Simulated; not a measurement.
Inside a calculation. Model: gas equilibrium in the Si-H-Cl system over solid silicon: deposition, etching and selectivity. Computed by a small Python program that keeps every step. Command: `OMP_NUM_THREADS=1 python calculate.py 3005508 3005509 out.jsonl sicl walk`. One thread of a shared host (Intel(R) Xeon(R) Processor @ 2.30GHz), about 0.1 s of CPU time with the checks. Intermediate numbers are printed to about 5 digits and carried at full precision; extremes and crossings named in words are read from the listed rows.

Ideal gas over pure silicon; species H2, HCl, SiCl4, SiHCl3, SiH2Cl2, SiCl2; Cl2 and SiH4 are negligible. Pressures in bar.

Inputs (values chosen for the exercise, modelled on the Si-H-Cl system):

| quantity | value | unit |
|---|---|---|
| temperature T | 1450 | K |
| pressure p | 0.01 | bar |
| source per H2 in the feed y_s | 0.0011 | - |
| HCl per H2 in the feed y_h | 0.014 | - |
| start: log10 p(HCl)/bar | -3 | - |
| largest number of steps | 60 | - |

Silicon source: SiH2Cl2.

dH of formation from Si, H2, Cl2 (kJ/mol): HCl -94, SiCl4 -663.2, SiHCl3 -495.7, SiH2Cl2 -324.2, SiCl2 -171.2

dS of formation (J/(mol K)): HCl 6.17, SiCl4 -125, SiHCl3 -104, SiH2Cl2 -94.6, SiCl2 36.8

Constants: R = 8.314462618 J/(mol K).

## Equilibrium constants

K_i = exp[-(dH_i - T dS_i)/(R T)]. Eliminating Cl2 with HCl, a species SiH_a Cl_c has p = K_i K_HCl^(-c) p(HCl)^c p(H2)^((a - c)/2) =: Q_i p(HCl)^c p(H2)^((a - c)/2).

log10 K_i: HCl 3.708, SiCl4 17.361, SiHCl3 12.424, SiH2Cl2 6.737, SiCl2 8.089

log10 Q_i: SiCl4 2.5275, SiHCl3 1.2990, SiH2Cl2 -0.6795, SiCl2 0.6724

## Ratios in the feed

Per H2: Cl = 2 y_s + y_h, H = 2 + 2 y_s + y_h, Si = y_s. Cl/H is conserved; Si/Cl is not.

Cl/H = 0.0080349

Si/Cl in the feed = 0.067901

## Solving for the gas

Two unknowns: for a trial p(HCl), p(H2) follows from the sum of pressures = p; the residual is r = log10[(sum c p)/(2 p(H2) + sum a p)] - log10(Cl/H), the sums running over all species with c chlorine and a hydrogen atoms, HCl included. Newton steps in log10 p(HCl) with a backward difference of 1e-6; where no p(H2) fits (a dash) the trial is lowered by 0.5 and later steps stay below it, by halving; the larger root for p(H2) is taken; stop at |r| < 1e-10.

Iteration:

| step | log10 p(HCl) | p(H2) (bar) | residual r |
|---|---|---|---|
| 1 | -3.0000 | 0.0084351 | 1.1736e+00 |
| 2 | -3.6170 | 0.0097302 | 2.7493e-01 |
| 3 | -3.8434 | 0.0098467 | 1.0022e-02 |
| 4 | -3.8522 | 0.0098500 | 1.1110e-05 |
| 5 | -3.8522 | 0.0098500 | 1.2174e-11 |

partial pressures (bar): H2 0.0098500, HCl 1.4053e-04, SiCl4 1.3542e-09, SiHCl3 5.6086e-09, SiH2Cl2 4.1306e-09, SiCl2 9.4303e-06

converged (1 yes, 0 no) = 1

The main silicon carrier is SiCl2, with 100 % of the gaseous silicon.

## Deposition or etching

(Si/Cl) in equilibrium = sum of silicon species/(sum c p). Yield = 1 - (Si/Cl)eq/(Si/Cl)feed: positive for deposition, negative for etching. The feed is at the boundary when y_s/(Cl per H2) equals the equilibrium ratio.

Si/Cl in equilibrium = 0.059224

equilibrium yield = 0.12779

share of chlorine as HCl = 0.88150

Up to 13 % of the silicon fed can deposit. A small yield means low supersaturation, which suppresses nucleation on oxide masks and favours selective growth.

## Temperature

The formulas are those given above.

Shares of the gaseous silicon, Si/Cl and yield (1 - (Si/Cl)eq/(Si/Cl)feed):

| T (K) | SiCl4 | SiHCl3 | SiH2Cl2 | SiCl2 | Si/Cl | yield |
|---|---|---|---|---|---|---|
| 900 | 0.73252 | 0.24419 | 0.011819 | 0.01147 | 0.19813 | -1.9179 |
| 1000 | 0.61903 | 0.24956 | 0.015410 | 0.11600 | 0.11929 | -0.7568 |
| 1100 | 0.24031 | 0.14913 | 0.014808 | 0.59576 | 0.05866 | 0.1362 |
| 1200 | 0.02670 | 0.03048 | 0.005774 | 0.93705 | 0.04900 | 0.2783 |
| 1300 | 0.00269 | 0.00543 | 0.001875 | 0.99001 | 0.05241 | 0.2282 |
| 1400 | 0.00036 | 0.00118 | 0.000688 | 0.99778 | 0.05698 | 0.1609 |
| 1500 | 0.00006 | 0.00031 | 0.000287 | 0.99934 | 0.06140 | 0.0958 |
| 1600 | 0.00001 | 0.00010 | 0.000133 | 0.99976 | 0.06552 | 0.0351 |

Si/Cl in equilibrium is least among these rows at 1200 K (0.0490), where the yield peaks at 0.278. On the cool side the chlorosilanes are stable and hold silicon; on the hot side SiCl2, favoured by entropy, takes it back (1.1 % of the gaseous silicon at 900 K, 100.0 % at 1600 K).

## Source concentration

No added HCl in this table; deposit per H2 = y_s x yield.

At T and p:

| y_s | Cl/H | Si/Cl | yield | deposit per H2 |
|---|---|---|---|---|
| 0.001 | 0.00100 | 0.00907 | 0.98185 | 0.00098 |
| 0.003 | 0.00299 | 0.02544 | 0.94912 | 0.00285 |
| 0.01 | 0.00990 | 0.06967 | 0.86066 | 0.00861 |
| 0.03 | 0.02913 | 0.14294 | 0.71412 | 0.02142 |
| 0.06 | 0.05660 | 0.19935 | 0.60129 | 0.03608 |
| 0.1 | 0.09091 | 0.24055 | 0.51891 | 0.05189 |
| 0.2 | 0.16667 | 0.29005 | 0.41990 | 0.08398 |
| 0.35 | 0.25926 | 0.32177 | 0.35646 | 0.12476 |

The yield falls from 0.982 to 0.356 as the chlorine content rises, because the chlorides go as higher powers of p(HCl). The deposit per H2 still rises in the last row.

Checks made by the program: sum of pressures and Cl/H (relative difference below 1e-10).
